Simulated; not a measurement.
Inside a calculation. Method: Pariser-Parr-Pople SCF with singles CI, for the molecule OC1=Cc2ccccc21 (SMILES; centres numbered as the heavy atoms are written). Computed by a small Python program that keeps every step. Settings: charge = 0, gamma = MN, start = core, damping = 0, iteration cap = 65, excitations kept = 9. Command: `OMP_NUM_THREADS=1 python calculate.py 22812 22813 out.jsonl` (the two numbers bound the seeds that draw the settings). One thread of a shared host (Intel(R) Xeon(R) Processor @ 2.60GHz), about 0.01 s of CPU time with the checks. Later iterations appear only in the table of the cycle.

## PPP integrals

Centres (angstrom, eV; a flat drawing with bonds scaled to 1.40 angstrom):
```
centre          x          y  core charge z          W   gamma_rr
1O      -2.931000   0.734000              2  33.000000  21.500000
2C      -1.709000   0.050000              1  11.160000  11.130000
3C      -1.329000  -1.298000              1  11.160000  11.130000
4C       0.018000  -0.917000              1  11.160000  11.130000
5C       1.375000  -1.262000              1  11.160000  11.130000
6C       2.352000  -0.259000              1  11.160000  11.130000
7C       1.972000   1.089000              1  11.160000  11.130000
8C       0.615000   1.433000              1  11.160000  11.130000
9C      -0.362000   0.430000              1  11.160000  11.130000
```

Resonance integrals (eV):
```
i  j       beta
1  2  -2.240000
2  3  -2.390000
3  4  -2.390000
4  5  -2.390000
5  6  -2.390000
6  7  -2.390000
7  8  -2.390000
8  9  -2.390000
9  2  -2.390000
9  4  -2.390000
```

Mataga-Nishimoto: gamma = 14.399645/(R + a), a = 2 x 14.399645/(gamma_rr + gamma_ss); H_rr = -W_r - sum_(s != r) z_s gamma_rs; H_rs = beta for bonds.

repulsion gamma_rs (eV):
```
           1O         2C         3C         4C         5C         6C         7C         8C
1O  21.500000   6.307311   4.149569   3.378370   2.558244   2.300956   2.483367   3.202170
2C   6.307311  11.130000   5.344473   4.399436   3.099867   2.683243   2.813204   3.601579
3C   4.149569   5.344473  11.130000   5.345844   3.601705   2.813204   2.682803   3.099360
4C   3.378370   4.399436   5.345844  11.130000   5.345203   3.872177   3.517124   3.872523
5C   2.558244   3.099867   3.601705   5.345203  11.130000   5.345158   3.871513   3.517359
6C   2.300956   2.683243   2.813204   3.872177   5.345158  11.130000   5.344473   3.872281
7C   2.483367   2.813204   2.682803   3.517124   3.871513   5.344473  11.130000   5.345691
8C   3.202170   3.601579   3.099360   3.872523   3.517359   3.872281   5.345691  11.130000
9C   4.150321   5.346383   4.398264   5.346383   3.872281   3.517375   3.871894   5.345158

           9C
1O   4.150321
2C   5.346383
3C   4.398264
4C   5.346383
5C   3.872281
6C   3.517375
7C   3.871894
8C   5.345158
9C  11.130000
```

core matrix H (eV):
```
            1O          2C          3C          4C          5C          6C          7C          8C
1O  -61.530307   -2.240000    0.000000    0.000000    0.000000    0.000000    0.000000    0.000000
2C   -2.240000  -51.062807   -2.390000    0.000000    0.000000    0.000000    0.000000    0.000000
3C    0.000000   -2.390000  -46.744791   -2.390000    0.000000    0.000000    0.000000    0.000000
4C    0.000000    0.000000   -2.390000  -49.615429   -2.390000    0.000000    0.000000    0.000000
5C    0.000000    0.000000    0.000000   -2.390000  -44.929574   -2.390000    0.000000    0.000000
6C    0.000000    0.000000    0.000000    0.000000   -2.390000  -43.209823   -2.390000    0.000000
7C    0.000000    0.000000    0.000000    0.000000    0.000000   -2.390000  -43.573437   -2.390000
8C    0.000000    0.000000    0.000000    0.000000    0.000000    0.000000   -2.390000  -46.218290
9C    0.000000   -2.390000    0.000000   -2.390000    0.000000    0.000000    0.000000   -2.390000

            9C
1O    0.000000
2C   -2.390000
3C    0.000000
4C   -2.390000
5C    0.000000
6C    0.000000
7C    0.000000
8C   -2.390000
9C  -51.158379
```

## Starting guess

pi electrons, sum of z_r less the charge = 10

Orbitals of the core matrix H.

P at the start:
```
           1O         2C         3C         4C         5C         6C         7C         8C
1O   1.994732   0.039750  -0.084478   0.031766   0.018962  -0.002138  -0.007094  -0.002977
2C   0.039750   1.698597   0.633916  -0.259117  -0.108919   0.030154   0.051408  -0.007467
3C  -0.084478   0.633916   0.610896   0.504004   0.255402   0.104958  -0.020494  -0.229130
4C   0.031766  -0.259117   0.504004   1.493238   0.523902   0.049515  -0.148387  -0.200089
5C   0.018962  -0.108919   0.255402   0.523902   0.482814   0.397391   0.356312   0.214826
6C  -0.002138   0.030154   0.104958   0.049515   0.397391   0.503663   0.558425   0.449609
7C  -0.007094   0.051408  -0.020494  -0.148387   0.356312   0.558425   0.681919   0.650012
8C  -0.002977  -0.007467  -0.229130  -0.200089   0.214826   0.449609   0.650012   0.840369
9C  -0.018976   0.160995  -0.237538   0.309137  -0.222629  -0.259542  -0.111266   0.459460

           9C
1O  -0.018976
2C   0.160995
3C  -0.237538
4C   0.309137
5C  -0.222629
6C  -0.259542
7C  -0.111266
8C   0.459460
9C   1.693774
```

## Iteration 1: Fock matrix

F_rr = H_rr + P_rr gamma_rr / 2 + sum_(s != r) P_ss gamma_rs; F_rs = H_rs - P_rs gamma_rs / 2; E = tr P (H + F) / 2 + core repulsion sum_(r<s) z_r z_s gamma_rs.

F (eV):
```
           1O         2C         3C         4C         5C         6C         7C         8C
1O  -7.985477  -2.365359   0.175273  -0.053659  -0.024255   0.002460   0.008808   0.004766
2C  -2.365359  -2.345700  -4.083975   0.569985   0.168817  -0.040455  -0.072311   0.013447
3C   0.175273  -4.083975  -2.967575  -3.737164  -0.459941  -0.147634   0.027491   0.355078
4C  -0.053659   0.569985  -3.737164  -4.588685  -3.790181  -0.095865   0.260947   0.387425
5C  -0.024255   0.168817  -0.459941  -3.790181  -6.845493  -3.452059  -0.689733  -0.377811
6C   0.002460  -0.040455  -0.147634  -0.095865  -3.452059  -8.321752  -3.882244  -0.870506
7C   0.008808  -0.072311   0.027491   0.260947  -0.689733  -3.882244  -7.544097  -4.127382
8C   0.004766   0.013447   0.355078   0.387425  -0.377811  -0.870506  -4.127382  -5.013186
9C   0.039379  -2.820371   0.522378  -3.216382   0.431041   0.456453   0.215406  -3.617942

           9C
1O   0.039379
2C  -2.820371
3C   0.522378
4C  -3.216382
5C   0.431041
6C   0.456453
7C   0.215406
8C  -3.617942
9C  -2.928718
```

pi energy = -136.049122 eV

## Iteration 1: orbitals and new P

Diagonalise F (the basis is taken as orthonormal) and form P = 2 sum c c over the lowest orbitals.

orbital energies (eV): -14.732351  -10.914283  -9.563699  -8.265828  -5.280693  -3.377929  -1.654769  0.145495  5.103375

P after iteration 1:
```
           1O         2C         3C         4C         5C         6C         7C         8C
1O   1.884198   0.351134  -0.209265  -0.134084   0.146017   0.024178  -0.098245   0.011090
2C   0.351134   0.813494   0.794108   0.123493  -0.370077   0.044369   0.155050  -0.056531
3C  -0.209265   0.794108   1.089922   0.390362  -0.156692   0.183929   0.035092  -0.316723
4C  -0.134084   0.123493   0.390362   0.921507   0.704110  -0.088048  -0.272048   0.090162
5C   0.146017  -0.370077  -0.156692   0.704110   1.247321   0.486871  -0.140085  -0.048118
6C   0.024178   0.044369   0.183929  -0.088048   0.486871   1.183982   0.687873  -0.120052
7C  -0.098245   0.155050   0.035092  -0.272048  -0.140085   0.687873   1.034982   0.622795
8C   0.011090  -0.056531  -0.316723   0.090162  -0.048118  -0.120052   0.622795   1.053192
9C   0.038044   0.172919   0.072152   0.471768   0.035336  -0.444287   0.095793   0.693403

           9C
1O   0.038044
2C   0.172919
3C   0.072152
4C   0.471768
5C   0.035336
6C  -0.444287
7C   0.095793
8C   0.693403
9C   0.771403
```

## Iteration 2: Fock matrix

As before.

F (eV):
```
            1O         2C         3C         4C         5C         6C         7C         8C
1O  -13.448770  -3.347355   0.434180   0.226493  -0.186774  -0.027816   0.121989  -0.017755
2C   -3.347355  -6.899897  -4.512043  -0.271650   0.573595  -0.059526  -0.218094   0.101801
3C    0.434180  -4.512043  -6.329867  -3.433406   0.282179  -0.258715  -0.047073   0.490820
4C    0.226493  -0.271650  -3.433406  -5.621605  -4.271805   0.170468   0.478413  -0.174577
5C   -0.186774   0.573595   0.282179  -4.271805  -4.767997  -3.691200   0.271171   0.084623
6C   -0.027816  -0.059526  -0.258715   0.170468  -3.691200  -4.478168  -4.228159   0.232437
7C    0.121989  -0.218094  -0.047073   0.478413   0.271171  -4.228159  -4.907377  -4.054634
8C   -0.017755   0.101801   0.490820  -0.174577   0.084623   0.232437  -4.054634  -5.819328
9C   -0.078948  -2.852246  -0.158671  -3.651126  -0.068415   0.781362  -0.185451  -4.243175

           9C
1O  -0.078948
2C  -2.852246
3C  -0.158671
4C  -3.651126
5C  -0.068415
6C   0.781362
7C  -0.185451
8C  -4.243175
9C  -6.344452
```

pi energy = -145.937484 eV

## Iteration 2: orbitals and new P

As before.

orbital energies (eV): -15.796630  -13.555202  -11.173555  -9.947633  -8.204240  -3.091246  -0.558332  0.732185  2.977193

P after iteration 2:
```
           1O         2C         3C         4C         5C         6C         7C         8C
1O   1.889884   0.322284  -0.272341  -0.066523   0.135203   0.034430  -0.070836  -0.031666
2C   0.322284   1.003189   0.858622   0.005565  -0.332712  -0.011324   0.145082   0.000975
3C  -0.272341   0.858622   1.077484   0.266891  -0.049428   0.147534   0.040729  -0.291670
4C  -0.066523   0.005565   0.266891   1.016533   0.741702   0.023721  -0.318754  -0.030397
5C   0.135203  -0.332712  -0.049428   0.741702   0.994986   0.539410   0.004633  -0.165666
6C   0.034430  -0.011324   0.147534   0.023721   0.539410   0.968142   0.728194   0.017248
7C  -0.070836   0.145082   0.040729  -0.318754   0.004633   0.728194   1.011570   0.582964
8C  -0.031666   0.000975  -0.291670  -0.030397  -0.165666   0.017248   0.582964   0.993235
9C   0.012586   0.164269  -0.020580   0.520411  -0.001654  -0.392192  -0.020025   0.738488

           9C
1O   0.012586
2C   0.164269
3C  -0.020580
4C   0.520411
5C  -0.001654
6C  -0.392192
7C  -0.020025
8C   0.738488
9C   1.044977
```

## Convergence

Stop when output and input P, before any damping, agree to 1e-7.

Course of the cycle:
```
iteration         E (eV)  largest |P(out) - P(in)|
1          -136.04912212                  9.22e-01
2          -145.93748400                  2.74e-01
3          -147.22156266                  4.09e-02
4          -147.30504308                  1.76e-02
5          -147.31605653                  7.72e-03
6          -147.31835441                  3.59e-03
7          -147.31896310                  1.98e-03
8          -147.31915410                  1.20e-03
9          -147.31921989                  7.29e-04
10         -147.31924354                  4.44e-04
11         -147.31925219                  2.71e-04
...                  ...                       ...
17         -147.31925725                  1.39e-05
18         -147.31925726                  8.50e-06
19         -147.31925726                  5.18e-06
20         -147.31925726                  3.16e-06
21         -147.31925726                  1.93e-06
22         -147.31925726                  1.18e-06
23         -147.31925726                  7.17e-07
24         -147.31925726                  4.37e-07
25         -147.31925726                  2.67e-07
26         -147.31925726                  1.63e-07
27         -147.31925726                  9.92e-08
```

Converged in 27 iterations.

## Converged orbitals

Charges are z - P_rr.

orbital energies (eV): -14.769439  -13.158137  -11.201996  -10.370880  -8.104357  -2.334618  -0.539799  0.731519  3.127471

coefficients:
```
         MO1        MO2        MO3        MO4        MO5        MO6        MO7        MO8
1O  0.587226   0.615402   0.369663   0.137086  -0.250678  -0.194279  -0.038703   0.111339
2C  0.485784   0.126259  -0.200453  -0.092082   0.427520   0.477079   0.137285  -0.384989
3C  0.298522  -0.084746  -0.374982   0.093889   0.560729  -0.404357   0.126893   0.368222
4C  0.311541  -0.339148  -0.335355   0.253630  -0.308949  -0.397928  -0.340068  -0.132048
5C  0.168156  -0.338671   0.064909   0.551882  -0.245398   0.143018   0.549535  -0.253062
6C  0.112166  -0.330496   0.449964   0.341616   0.234422   0.336814  -0.236018   0.527211
7C  0.122098  -0.313818   0.520902  -0.174739   0.306550  -0.296197  -0.278936  -0.518930
8C  0.201750  -0.297025   0.227545  -0.547571  -0.142128  -0.204997   0.554564   0.234627
9C  0.369510  -0.269267  -0.200740  -0.384632  -0.339371   0.386196  -0.323832   0.141537

          MO9
1O  -0.080769
2C   0.349243
3C  -0.353079
4C   0.473551
5C  -0.318646
6C   0.238683
7C  -0.236512
8C   0.307648
9C  -0.462060
```

pi charges: 1O 0.116324, 2C 0.033277, 3C -0.120283, 4C 0.031360, 5C -0.023962, 6C 0.008138, 7C -0.018471, 8C -0.001476, 9C -0.024907

## Singles CI, singlets

Over the 9 single excitations with the smallest orbital gaps: A = (e_a - e_i) delta + 2 (ia|jb) - (ij|ab), with (pq|rs) = sum c_mp c_mq gamma_mn c_nr c_ns. f = 2/3 w |mu|^2 in atomic units, mu = sqrt2 sum c_ia sum_m c_mi c_ma R_m.

singlet CI matrix (eV):
```
           5>6        5>7        4>6        5>8        3>6        4>7        3>7        2>6
5>6   2.085674  -0.002999  -0.080069   0.016647  -0.071813  -0.078861   0.077563  -0.392925
5>7  -0.002999   4.472290  -0.895494   0.048520   0.132515  -0.083988  -0.055844   0.068299
4>6  -0.080069  -0.895494   4.849875   0.063282   0.047809  -0.117702  -0.435342  -0.085011
5>8   0.016647   0.048520   0.063282   5.945479   0.557532   0.369420   0.001286   0.016883
3>6  -0.071813   0.132515   0.047809   0.557532   5.889812   0.347078   0.058504  -0.100009
4>7  -0.078861  -0.083988  -0.117702   0.369420   0.347078   6.725203  -0.043212  -0.127116
3>7   0.077563  -0.055844  -0.435342   0.001286   0.058504  -0.043212   7.114926   0.081906
2>6  -0.392925   0.068299  -0.085011   0.016883  -0.100009  -0.127116   0.081906   7.268669
4>8   0.078520  -0.228899  -0.083414  -0.008879   0.078349  -0.061144  -0.485491   0.020160

           4>8
5>6   0.078520
5>7  -0.228899
4>6  -0.083414
5>8  -0.008879
3>6   0.078349
4>7  -0.061144
3>7  -0.485491
2>6   0.020160
4>8   7.505103
```

singlet excitation energies (eV): 2.047443  3.676197  5.345277  5.525881  6.091486  6.863703  7.063573  7.381477  7.861994

oscillator strengths: 0.011020  0.009004  0.108376  1.036979  0.178120  0.093605  1.341797  0.256050  0.260796

## Singles CI, triplets

Over the 9 single excitations with the smallest orbital gaps: A = (e_a - e_i) delta - (ij|ab), with (pq|rs) = sum c_mp c_mq gamma_mn c_nr c_ns.

triplet CI matrix (eV):
```
           5>6        5>7        4>6        5>8        3>6        4>7        3>7        2>6
5>6   0.528447  -0.050701  -0.085093   0.626028   0.211795   0.385472  -0.037162  -0.217090
5>7  -0.050701   3.155779   0.385472   0.001307  -0.037162   0.018559  -0.485057  -0.029401
4>6  -0.085093   0.385472   3.474586  -0.056229  -0.009009   0.159710   0.053224  -0.064164
5>8   0.626028   0.001307  -0.056229   4.219164  -1.067188  -0.128869  -0.054604   0.095114
3>6   0.211795  -0.037162  -0.009009  -1.067188   4.110958   0.053224  -0.040538  -0.336506
4>7   0.385472   0.018559   0.159710  -0.128869   0.053224   4.122951   0.220361   0.357710
3>7  -0.037162  -0.485057   0.053224  -0.054604  -0.040538   0.220361   6.103163  -0.134925
2>6  -0.217090  -0.029401  -0.064164   0.095114  -0.336506   0.357710  -0.134925   6.105040
4>8  -0.056229  -0.128869  -0.352498  -0.054046  -0.074048   0.092099   0.437842   0.229904

           4>8
5>6  -0.056229
5>7  -0.128869
4>6  -0.352498
5>8  -0.054046
3>6  -0.074048
4>7   0.092099
3>7   0.437842
2>6   0.229904
4>8   6.403550
```

triplet excitation energies (eV): 0.328359  2.832296  3.172956  3.645215  4.123015  5.204785  5.758763  6.322245  6.836005
